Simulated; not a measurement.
Transient enhanced diffusion after implantation: plus-n interstitials, dissolving clusters and loss to the surface: one step, computed by a small program.

The implant leaves n Q interstitials in clusters at depth R_p. While clusters last they hold the free interstitials at a supersaturation S = C_I/C_I*; interstitials drain to the surface, and the part f_I of the dopant diffusion that uses interstitials speeds up in proportion to S.

Problem. The anneal. D* = D0 exp(-E/(k_B T)); D_I C_I* = P0 exp(-E_I/(k_B T)); S = 1 + S0 exp(E_S/(k_B T)); flux to the surface J = D_I C_I* (S - 1)/(R_p + L_s); D/D* = f_I S + (1 - f_I)/S, taking vacancies as depleted to 1/S. 1 nm = 1e-7 cm. Temperatures in kelvin are T(C) + 273.15. Isothermal: T is constant for the time t. Integrate dN/dt = -J while N > 0 from N = n Q, and d(Dt)/dt = D* (D/D*) while N > 0, D* afterwards; sigma^2 = sigma_0^2 + 2 (Dt).

Inputs (values chosen for the exercise, modelled on phosphorus in silicon):
```
quantity,value,unit
dopant prefactor D0,4.41,cm^2/s
dopant activation energy E,3.68,eV
interstitial share f_I of the diffusion,1,-
prefactor of D_I C_I*,1e+26,1/(cm s)
activation energy of D_I C_I*,4.92,eV
prefactor S0 of the supersaturation,6.5e-05,-
energy E_S of the supersaturation,1.46,eV
implant dose Q,2.7e+14,1/cm^2
interstitials kept per ion n,1.2,-
depth of the damage R_p,65,nm
surface recombination length L_s,19,nm
starting width of the dopant profile sigma_0,3.9,nm
anneal (peak) temperature T,725,C
hold time t,160,s
```

Anneal: isothermal.

Constants: k_B = 8.617333262e-05 eV/K.

Give: budget (Dt) with the transient; budget without it; share of interstitials left; final width sigma; width without the transient.

Solution.

budget (Dt) with the transient = 2.836e-13 cm^2

budget without it = 1.853e-16 cm^2

share of interstitials left = 0.9987

final width sigma = 8.481 nm

width without the transient = 3.905 nm

100 % of the interstitials remain and will act in later steps. The budget is 1530 times the equilibrium one. Caution: at doses this high heavy ions amorphise the silicon, boron forms immobile clusters with interstitials, and loops may form; each changes the number of interstitials released. Caution: a constant S is a simplification: real clusters ripen, so S falls during the anneal; extrinsic diffusion, dopant clustering and the effect of the surface on the dopant profile are ignored.
